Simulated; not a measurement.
# Gas equilibrium in the Si-H-Cl system over solid silicon: deposition, etching and selectivity, step by step

A worked calculation. Computed by a small Python program that keeps every step. Command: `OMP_NUM_THREADS=1 python calculate.py 3021790 3021791 out.jsonl sicl walk`. One thread of a shared host (Intel(R) Xeon(R) Processor @ 2.30GHz), about 0.4 s of CPU time with the checks. Intermediate numbers are printed to about 6 digits and carried at full precision; extremes and crossings named in words are read from the listed rows.

Ideal gas over pure silicon; species H2, HCl, SiCl4, SiHCl3, SiH2Cl2, SiCl2; Cl2 and SiH4 are negligible. Pressures in bar.

Inputs (values chosen for the exercise, modelled on the Si-H-Cl system):
```
quantity,value,unit
temperature T,1440,K
pressure p,0.3,bar
source per H2 in the feed y_s,0.062,-
HCl per H2 in the feed y_h,0.0065,-
start: log10 p(HCl)/bar,1.5,-
largest number of steps,6,-
```

Silicon source: SiH2Cl2.

dH of formation from Si, H2, Cl2 (kJ/mol): HCl -95.04, SiCl4 -657, SiHCl3 -497.4, SiH2Cl2 -325.8, SiCl2 -170.6

dS of formation (J/(mol K)): HCl 5.92, SiCl4 -125, SiHCl3 -106, SiH2Cl2 -90.2, SiCl2 35.9

Constants: R = 8.314462618 J/(mol K).

## Equilibrium constants

K_i = exp[-(dH_i - T dS_i)/(R T)]. Eliminating Cl2 with HCl, a species SiH_a Cl_c has p = K_i K_HCl^(-c) p(HCl)^c p(H2)^((a - c)/2) =: Q_i p(HCl)^c p(H2)^((a - c)/2).

log10 K_i: HCl 3.7566, SiCl4 17.3024, SiHCl3 12.5056, SiH2Cl2 7.1064, SiCl2 8.0634

log10 Q_i: SiCl4 2.27582, SiHCl3 1.23567, SiH2Cl2 -0.40690, SiCl2 0.55014

## Ratios in the feed

Per H2: Cl = 2 y_s + y_h, H = 2 + 2 y_s + y_h, Si = y_s. Cl/H is conserved; Si/Cl is not.

Cl/H = 0.0612532

Si/Cl in the feed = 0.475096

## Solving for the gas

Two unknowns: for a trial p(HCl), p(H2) follows from the sum of pressures = p; the residual is r = log10[(sum c p)/(2 p(H2) + sum a p)] - log10(Cl/H), the sums running over all species with c chlorine and a hydrogen atoms, HCl included. Newton steps in log10 p(HCl) with a backward difference of 1e-6; where no p(H2) fits (a dash) the trial is lowered by 0.5 and later steps stay below it, by halving; the larger root for p(H2) is taken; stop at |r| < 1e-10.

Iteration:
```
step,log10 p(HCl),p(H2) (bar),residual r
1,1.5,-,-
2,1.0,-,-
3,0.5,-,-
4,0.0,-,-
5,-0.5,-,-
6,-1.0,-,-
```

partial pressures (bar): H2 0, HCl 0, SiCl4 0, SiHCl3 0, SiH2Cl2 0, SiCl2 0

converged (1 yes, 0 no) = 0

Not converged within the cap (the zero pressures are placeholders, not results): the start lies far too high, where HCl and the chlorosilanes alone exceed the total pressure, and the steps were spent walking down.

Reruns converge with start: log10 p(HCl)/bar = -2.0; or with largest number of steps = 60.
